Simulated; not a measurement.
# Inputs raised by 5 %, one at a time

Model: low-temperature mobility of a two-dimensional electron gas with static screening. Computed by a small Python program. Command: `OMP_NUM_THREADS=1 python calculate.py 3022711 3022712 out.jsonl twodeg sens`. One thread of a shared host (Intel(R) Xeon(R) Processor @ 2.30GHz), about 0.06 s of CPU time with the checks.

One subband is filled, the gas is degenerate and scatters at the Fermi circle; one permittivity serves on both sides of the interface. All formulas are in SI units, masses times m_0. Piezoelectric and polar phonons are left out, and n_s is taken as set by a gate, independent of N_i.

Inputs (values chosen for the exercise, modelled on a GaN heterojunction): in-plane mass m = 0.194 m_0; mass across the layer m_z = 0.199 m_0; permittivity eps = 9.57; valley degeneracy g_v = 1; sheet density n_s = 4e+12 1/cm^2; depletion charge N_d = 3.4e+10 1/cm^2; roughness height Delta = 0.62 nm; correlation length Lambda = 1.4 nm; remote charge density N_i = 2.9e+10 1/cm^2; distance d of the charges from the interface = 18 nm; density rho = 6150 kg/m^3; sound velocity v_l = 8080 m/s; deformation potential D_A = 8.5 eV; temperature T = 40 K.

Wave function: Fang-Howard. Roughness spectrum: exponential.

Constants: m_0 = 9.1093837015e-31 kg; e = 1.602176634e-19 C; eps_0 = 8.8541878128e-12 F/m; hbar = 1.054571817e-34 J s; k_B = 1.380649e-23 J/K.

Method:
- k_F = sqrt(2 pi n_s/g_v); E_F = hbar^2 k_F^2/(2 m); q_TF = g_v m e^2/(2 pi eps eps_0 hbar^2); Fang-Howard parameter b = [12 m_z e^2 (N_d + 11 n_s/32)/(eps eps_0 hbar^2)]^(1/3), mean depth 3/b; effective field F = e (N_d + n_s/2)/(eps eps_0).
- Form factors with u = q/b: screening G(q) = [1 + 9u/8 + 3u^2/8]/(1 + u)^3, remote charge P(q) = exp(-q d)/(1 + u)^3. Dielectric function eps(q) = 1 + q_TF G(q)/q, with q = 2 k_F sin(theta/2).
- Roughness: <|U|^2> = (e F)^2 S(q), S = pi Delta^2 Lambda^2/(1 + q^2 Lambda^2/2)^(3/2).
- 1/tau_t = (m/(pi hbar^3)) int_0^pi (1 - cos theta) <|U|^2>/eps(q)^2 dtheta; the quantum rate 1/tau_q drops the factor (1 - cos theta); 200 Gauss-Legendre points in s with theta = pi s^2, s from 0 to 1; mu = e tau_t/m.
- Remote charges: <|U|^2> = N_i [e^2 P(q)/(2 eps eps_0 q)]^2.
- Unscreened deformation potential in equipartition: 1/tau = m D_A^2 k_B T I/(rho v_l^2 hbar^3), I = int |psi|^4 dz = 3 b/16 for the Fang-Howard function (used for both wave-function options); mu = e tau/m. Bloch-Grueneisen temperature T_BG = 2 hbar v_l k_F/k_B.
- At the Fermi circle the rates add, so 1/mu is the sum; sheet resistance 1/(n_s e mu); mean free path hbar k_F mu/e; the quantum time adds the rates 1/tau_q, with the isotropic acoustic rate e/(m mu).

Runs; columns: (1) input moved; (2) from; (3) to; (4) mobility mu (cm^2/(V s)); (5) roughness mobility (cm^2/(V s)); (6) remote-charge mobility (cm^2/(V s)); (7) sheet resistance (ohm):
```
(1)                                (2)      (3)     (4)     (5)         (6)     (7)
base run                             -        -  2636.5  2689.7  1.4682e+08  591.83
in-plane mass m (m_0)            0.194   0.2037  2448.4  2498.9  1.4545e+08  637.30
sheet density n_s (1/cm^2)       4e+12  4.2e+12  2437.0  2483.1  1.5750e+08  609.79
roughness height Delta (nm)       0.62    0.651  2395.8  2439.6  1.4682e+08  651.30
correlation length Lambda (nm)     1.4     1.47  2546.3  2595.9  1.4682e+08  612.79
deformation potential D_A (eV)     8.5    8.925  2631.2  2689.7  1.4682e+08  593.03
temperature T (K)                   40       42  2633.9  2689.7  1.4682e+08  592.42
mass across the layer m_z (m_0)  0.199  0.20895  2649.9  2704.4  1.4635e+08  588.85
```

Exponents ln(y'/y) / ln(x'/x):
```
input                      mobility mu  roughness mobility  remote-charge mobility  sheet resistance
in-plane mass m                 -1.517              -1.507                  -0.192             1.517
sheet density n_s               -1.613              -1.638                   1.439             0.613
roughness height Delta          -1.962              -2.000                   0.000             1.962
correlation length Lambda       -0.713              -0.728                   0.000             0.713
deformation potential D_A       -0.041               0.000                   0.000             0.041
temperature T                   -0.020               0.000                   0.000             0.020
mass across the layer m_z        0.104               0.112                  -0.066            -0.104
```

Among the inputs moved here: mobility mu answers most in size to roughness height Delta (exponent -1.962), next to sheet density n_s (-1.613). Roughness mobility answers most in size to roughness height Delta (exponent -2.000), next to sheet density n_s (-1.638); its exponent is below 0.0005 for deformation potential D_A, temperature T. Its exponent -2.000 in roughness height Delta: the matrix element is e F Delta. Remote-charge mobility answers most in size to sheet density n_s (exponent +1.439), next to in-plane mass m (-0.192); its exponent is below 0.0005 for roughness height Delta, correlation length Lambda, deformation potential D_A, temperature T. sheet resistance answers most in size to roughness height Delta (exponent +1.962), next to in-plane mass m (+1.517).

Caution (all rows): T is below the Bloch-Grueneisen temperature T_BG, so equipartition fails: the acoustic mobility is only a lower bound and the acoustic share of 1/mu is overstated.

Extremes, crossings and ranges named in words are read from the listed rows.
